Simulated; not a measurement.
Raising the compensation: charge neutrality of a doped semiconductor with incomplete ionisation. Computed by a small Python program. Command: `OMP_NUM_THREADS=1 python calculate.py 3017586 3017587 out.jsonl dopant sweep`. One thread of a shared host (Intel(R) Xeon(R) Processor @ 2.30GHz), about 0.05 s of CPU time with the checks.

Energies are counted from the top of the valence band; E_D is measured down from the conduction band and E_A up from the valence band.

Inputs (values chosen for the exercise, modelled on beta-Ga2O3): gap at 0 K E_g0 = 4.93 eV; Varshni alpha = 0.000932 eV/K; Varshni beta = 712 K; electron mass m_e = 0.287 m_0; valleys M_c = 1; hole mass m_h = 3.07 m_0; donor density N_D = 3e+17 cm^-3; donor depth E_D = 0.0301 eV; acceptor depth E_A = 1.07 eV; donor degeneracy g_D = 2; acceptor degeneracy g_A = 4; temperature T = 300 K; iteration cap = 60.

Doping: n-type, compensated. Statistics of the bands: Fermi-Dirac. Solver: Newton steps on the logarithm. Start of Newton steps: intrinsic level E_i.

Constants: m_0 = 9.1093837015e-31 kg; k_B = 1.380649e-23 J/K; h = 6.62607015e-34 J s; k_B = 8.617333262e-05 eV/K.

Method:
- E_g = E_g0 - alpha T^2/(T + beta).
- N_c = 2 M_c (2 pi m_e k_B T/h^2)^(3/2) and N_v = 2 (2 pi m_h k_B T/h^2)^(3/2), masses in units of m_0.
- n_i = sqrt(N_c N_v) exp(-E_g/(2 k_B T)); E_i = E_g/2 + (k_B T/2) ln(N_v/N_c).
- n = N_c F_1/2((E_F - E_g)/k_B T), p = N_v F_1/2(-E_F/k_B T).
- F_1/2(eta) = (2/sqrt(pi)) int_0^infinity sqrt(x)/(1 + exp(x - eta)) dx, by the trapezoid rule in t = sqrt(x) with step 0.02 up to t = 12 (for eta < -12 by exp(eta) - exp(2 eta)/2^(3/2)).
- N_D+ = N_D/(1 + g_D exp((E_F - E_g + E_D)/k_B T)).
- N_A- = N_A/(1 + g_A exp((E_A - E_F)/k_B T)).
- Neutrality: p + N_D+ = n + N_A-; the log ratio is ln[(p + N_D+)/(n + N_A-)].
- Newton steps from the start named, with the slope from a central difference of 1e-6 eV; the function is the log ratio y = ln[(p + N_D+)/(n + N_A-)]; the bracket -0.3 to E_g + 0.3 eV is narrowed by the sign of y at each step, and a step that would leave it is replaced by its midpoint; stop when |log ratio| < 1e-9.

One run for each value; columns: (1) acceptor density N_A (cm^-3); (2) majority density n (cm^-3); (3) ionised share of the donors; (4) distance of E_F from the majority band edge (eV):
```
(1)              (2)      (3)      (4)
3.00e+14  2.1861e+17  0.72972  0.07370
3.00e+15  2.1650e+17  0.73167  0.07395
1.50e+16  2.0713e+17  0.74043  0.07512
3.00e+16  1.9548e+17  0.75160  0.07664
6.00e+16  1.7240e+17  0.77467  0.07994
1.20e+17  1.2718e+17  0.82394  0.08792
1.80e+17  8.3298e+16  0.87766  0.09896
2.40e+17  4.0867e+16  0.93622  0.11747
2.85e+17  1.0064e+16  0.98355  0.15377
```

Describe and explain the trends.

Over the rows, majority density n (cm^-3) falls from 2.19e17 to 1.01e16 (exponent d ln y / d ln x -0.0042 between the first rows and -8.2 between the last); ionised share of the donors rises from 0.730 to 0.984 (exponent d ln y / d ln x 0.0012 between the first rows and 0.29 between the last); distance of E_F from the majority band edge (eV) rises from 0.0737 to 0.154 (exponent d ln y / d ln x 0.0015 between the first rows and 1.6 between the last). The ionised share rises because each acceptor takes an electron from a donor, while the free electrons become fewer.
